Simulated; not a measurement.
Sublimation growth of silicon carbide: vapour species, transport through an inert gas, growth rate and heat balance. Changing the boule length. Computed by a small Python program. Command: `OMP_NUM_THREADS=1 python calculate.py 3120892 3120893 out.jsonl pvt sweep`. One thread of a shared host (Intel(R) Xeon(R) Processor @ 2.30GHz), about 0.01 s of CPU time with the checks.

One-dimensional transport from source to seed; both surfaces are in equilibrium with SiC and carbon. Silicon is in excess in the vapour, so the carbon flux sets the growth. Molar volume of SiC 12.47 cm^3/mol; masses 28.09, 68.18 and 52.11 g/mol for Si, Si2C and SiC2.

Inputs (values chosen for the exercise, of the order of those over SiC in contact with graphite):

| quantity | value | unit |
|---|---|---|
| A(Si) | 12.8 | - |
| B(Si) | 27490 | K |
| A(Si2C) | 14.85 | - |
| B(Si2C) | 34240 | K |
| A(SiC2) | 15.11 | - |
| B(SiC2) | 34040 | K |
| seed temperature T | 2570 | K |
| source less seed temperature | 47 | K |
| gap L | 2 | cm |
| inert gas pressure p | 18000 | Pa |
| diffusivity at 273 K and 1e5 Pa | 0.11 | cm^2/s |
| temperature exponent of D | 1.6 | - |
| sticking coefficient alpha | 0.53 | - |
| thermal conductivity of the crystal | 0.18 | W/(cm K) |
| heat released per mole of SiC | 597 | kJ/mol |

Constants: k_B = 1.380649e-23 J/K; u = 1.6605390666e-27 kg; N_A = 6.02214076e+23 1/mol.

Method:
- log10(p_i/Pa) = A_i - B_i/T.
- D = D0 (T_m/273)^n (1e5/p) at the mean temperature T_m. Flux of species i: J_i = (p_source - p_seed)/(R_d + R_i), R_d = k_B T_m L/D, R_i = 2 sqrt(2 pi m_i k_B T_m)/alpha for the two surfaces. Growth rate = (J_Si2C + 2 J_SiC2) V_m/N_A.
- Excess silicon = (J_Si + 2 J_Si2C + J_SiC2)/(J_Si2C + 2 J_SiC2) - 1.
- The heat of growth q = rate x heat/V_m must flow back through the boule and raises its face by q h/k. With the back of the boule held at T, the face sits at T + x where x = q(T + x, dT - x) h/k; other heat flows are left out.

One run for each value:

| boule length (cm) | rate with self-heating (mm/h) | rise of the face x (K) | loss of rate (%) |
|---|---|---|---|
| 0.10 | 0.03064 | 0.023 | 0.037 |
| 0.19 | 0.03063 | 0.043 | 0.069 |
| 0.35 | 0.03061 | 0.079 | 0.128 |
| 0.65 | 0.03057 | 0.147 | 0.237 |
| 1.20 | 0.03051 | 0.271 | 0.438 |
| 2.30 | 0.03039 | 0.516 | 0.837 |
| 4.30 | 0.03017 | 0.958 | 1.556 |
| 8.00 | 0.02977 | 1.759 | 2.870 |

Over the rows, rate with self-heating (mm/h) falls from 0.0306 to 0.0298 (exponent d ln y / d ln x -5.1e-4 between the first rows and -0.022 between the last); rise of the face x (K) rises from 0.0226 to 1.76 (exponent d ln y / d ln x about 0.99 throughout); loss of rate (%) rises from 0.0366 to 2.87 (exponent d ln y / d ln x about 1.00 throughout).
